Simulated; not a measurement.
# Gas equilibrium in the Si-H-Cl system over solid silicon: deposition, etching and selectivity, step by step

A worked calculation. Computed by a small Python program that keeps every step. Command: `OMP_NUM_THREADS=1 python calculate.py 3022380 3022381 out.jsonl sicl walk`. One thread of a shared host (Intel(R) Xeon(R) Processor @ 2.30GHz), about 0.3 s of CPU time with the checks. Intermediate numbers are printed to about 5 digits and carried at full precision; extremes and crossings named in words are read from the listed rows.

Ideal gas over pure silicon; species H2, HCl, SiCl4, SiHCl3, SiH2Cl2, SiCl2; Cl2 and SiH4 are negligible. Pressures in bar.

Inputs (values chosen for the exercise, modelled on the Si-H-Cl system): temperature T = 1390 K; pressure p = 0.03 bar; source per H2 in the feed y_s = 0.13; HCl per H2 in the feed y_h = 0.023; start: log10 p(HCl)/bar = -3; largest number of steps = 60.

Silicon source: SiCl4.

dH of formation from Si, H2, Cl2 (kJ/mol): HCl -94.19, SiCl4 -661.5, SiHCl3 -497.5, SiH2Cl2 -326, SiCl2 -170.4

dS of formation (J/(mol K)): HCl 6.09, SiCl4 -128, SiHCl3 -100, SiH2Cl2 -89.3, SiCl2 35.6

Constants: R = 8.314462618 J/(mol K).

## Equilibrium constants

K_i = exp[-(dH_i - T dS_i)/(R T)]. Eliminating Cl2 with HCl, a species SiH_a Cl_c has p = K_i K_HCl^(-c) p(HCl)^c p(H2)^((a - c)/2) =: Q_i p(HCl)^c p(H2)^((a - c)/2).

log10 K_i: HCl 3.858, SiCl4 18.172, SiHCl3 13.472, SiH2Cl2 7.586, SiCl2 8.263

log10 Q_i: SiCl4 2.7417, SiHCl3 1.8990, SiH2Cl2 -0.1292, SiCl2 0.5477

## Ratios in the feed

Per H2: Cl = 4 y_s + y_h, H = 2 + y_h, Si = y_s. Cl/H is conserved; Si/Cl is not.

Cl/H = 0.26841

Si/Cl in the feed = 0.23941

## Solving for the gas

Two unknowns: for a trial p(HCl), p(H2) follows from the sum of pressures = p; the residual is r = log10[(sum c p)/(2 p(H2) + sum a p)] - log10(Cl/H), the sums running over all species with c chlorine and a hydrogen atoms, HCl included. Newton steps in log10 p(HCl) with a backward difference of 1e-6; where no p(H2) fits (a dash) the trial is lowered by 0.5 and later steps stay below it, by halving; the larger root for p(H2) is taken; stop at |r| < 1e-10.

Iteration:
```
step  log10 p(HCl)  p(H2) (bar)   residual r
1          -3.0000     0.028874  -1.0986e+00
2          -2.1210            -            -
3          -2.6210     0.026782  -5.6074e-01
4          -2.2867     0.017532   3.2035e-01
5          -2.3336     0.020697   9.5771e-02
6          -2.3594     0.021794   7.6577e-03
7          -2.3619     0.021885   4.8030e-05
8          -2.3619     0.021885   1.7656e-09
9          -2.3619     0.021885            0
```

partial pressures (bar): H2 0.021885, HCl 0.0043463, SiCl4 4.1102e-04, SiHCl3 2.9731e-04, SiH2Cl2 1.4031e-05, SiCl2 0.0030461

converged (1 yes, 0 no) = 1

The main silicon carrier is SiCl2, with 81 % of the gaseous silicon.

## Deposition or etching

(Si/Cl) in equilibrium = sum of silicon species/(sum c p). Yield = 1 - (Si/Cl)eq/(Si/Cl)feed: positive for deposition, negative for etching. The feed is at the boundary when y_s/(Cl per H2) equals the equilibrium ratio.

Si/Cl in equilibrium = 0.28982

equilibrium yield = -0.21057

share of chlorine as HCl = 0.33427

The gas can hold 21 % more silicon than it brings: it etches.

## Temperature

The formulas are those given above.

Shares of the gaseous silicon, Si/Cl and yield (1 - (Si/Cl)eq/(Si/Cl)feed):
```
T (K)    SiCl4   SiHCl3    SiH2Cl2    SiCl2    Si/Cl     yield
900    0.64557  0.34497  0.0084468  0.00102  0.27004  -0.12794
1000   0.64357  0.33862  0.0090247  0.00879  0.26300  -0.09855
1100   0.61663  0.32322  0.0093151  0.05083  0.25343  -0.05855
1200   0.51256  0.27515  0.0086957  0.20359  0.24888  -0.03955
1300   0.29450  0.17390  0.0064055  0.52519  0.26330  -0.09978
1400   0.09510  0.07089  0.0034638  0.83055  0.29258  -0.22208
1500   0.02105  0.02224  0.0016079  0.95511  0.31203  -0.30332
1600   0.00463  0.00704  0.0007612  0.98757  0.32155  -0.34310
```

Si/Cl in equilibrium is least among these rows at 1200 K (0.2489), where the yield peaks at -0.040. On the cool side the chlorosilanes are stable and hold silicon; on the hot side SiCl2, favoured by entropy, takes it back (0.1 % of the gaseous silicon at 900 K, 98.8 % at 1600 K).

## Source concentration

No added HCl in this table; deposit per H2 = y_s x yield.

At T and p:
```
y_s     Cl/H    Si/Cl     yield  deposit per H2
0.001  0.002  0.01351   0.94596         0.00095
0.003  0.006  0.03701   0.85196         0.00256
0.01    0.02  0.09600   0.61599         0.00616
0.03    0.06  0.18205   0.27179         0.00815
0.06    0.12  0.23856   0.04574         0.00274
0.1      0.2  0.27352  -0.09409        -0.00941
0.2      0.4  0.30721  -0.22885        -0.04577
0.35     0.7  0.32346  -0.29382        -0.10284
```

The yield falls from 0.946 to -0.294 as the chlorine content rises, because the chlorides go as higher powers of p(HCl). The deposit per H2 peaks at y_s = 0.03 and turns to etching in the last rows.

Checks made by the program: sum of pressures and Cl/H (relative difference below 1e-10).
